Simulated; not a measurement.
Schottky barriers and band offsets from neutrality levels, step by step. Values are carried at full precision from step to step, so a last printed digit may differ when a step is redone from the rounded ones.

Pinning factor S = 1/(1 + 0.1 (eps - 1)^2); depth of the neutrality level below vacuum PhiN = chi + Eg - EN. Barrier for electrons phi_n = S (WM - PhiN) + (PhiN - chi), for holes phi_p = Eg - phi_n; effective work function PhiN + S (WM - PhiN).

Constants: e^2/(4 pi eps0) = 14.39964547 eV angstrom.

Inputs chosen for the exercise:
```
symbol  value  unit      meaning
Eg1     0.36   eV        gap of material 1, near InAs
chi1    4.99   eV        its electron affinity
eps1    11.99            its optical dielectric constant
EN1     0.49   eV        its neutrality level above the valence top
WM      5.13   eV        work function of a metal
Eg2     5.85   eV        gap of material 2, near HfO2
chi2    2.38   eV        its electron affinity
eps2    3.99             its optical dielectric constant
EN2     3.42   eV        its neutrality level above the valence top
dl      2.4    angstrom  width of the interface dipole layer
ei      1                its dielectric constant
```

## Barrier of a metal contact

Compare with the Schottky-Mott value WM - chi (S = 1) and full pinning (S = 0).

S = 0.0765
PhiN = 4.860 eV
phi_n = -0.109 eV
phi_p = 0.469 eV
phi_n for S = 1 and S = 0 (eV): [0.140, -0.130]

The barrier lies 8 % of the way from the pinned to the Schottky-Mott value. A negative barrier means an accumulated, ohmic contact.

## Band offsets of two materials

Offset of the conduction edges, dEc = Ec(2) - Ec(1) = (chi1 - PhiN1) - (chi2 - PhiN2) + S (PhiN1 - PhiN2), PhiN = chi + Eg - EN, S = 1/(1 + 0.1 (eps - 1)^2) of the material with the wider gap; dEv = Ev(1) - Ev(2) = Eg2 - Eg1 - dEc.

Compare with the affinity rule (S = 1) and aligned neutrality levels (S = 0).

PhiN1, PhiN2 (eV): [4.860, 4.810]

S = 0.5280
dEc = 2.586 eV
dEv = 2.904 eV
dEc for S = 1 and S = 0 (eV): [2.610, 2.560]

As a gate insulator on material 1, material 2 should offer 1 eV at each edge; it does at both (smaller barrier 2.59 eV, for electrons).

## The density of gap states that S implies

S and PhiN are those of material 1, from the metal contact. In the picture of a dipole layer, S = 1/(1 + 4 pi (e^2/4 pi eps0) D dl/ei) with D states per area and energy. The charge in the gap states is D (WM - PhiN) S electrons missing per area, and the dipole step is (1 - S)(WM - PhiN). 1 angstrom^-2 = 1e16 cm^-2.

D = 2.781e+14 1/(cm^2 eV)
electrons missing from the gap states (negative: in excess) = 5.74e+12 cm^-2
dipole step = 0.249 eV

A surface holds about 1e15 atoms per cm^2, so 0.6 % of an electron per atom makes this step.

## Checks

- Offset for S = 1 against the difference of the affinities (eV): both 2.610.

A small program; command `OMP_NUM_THREADS=1 python calculate.py 1880188 1880189 out.jsonl`; about 0.01 s on one thread of a shared Intel(R) Xeon(R) Processor @ 2.30GHz.
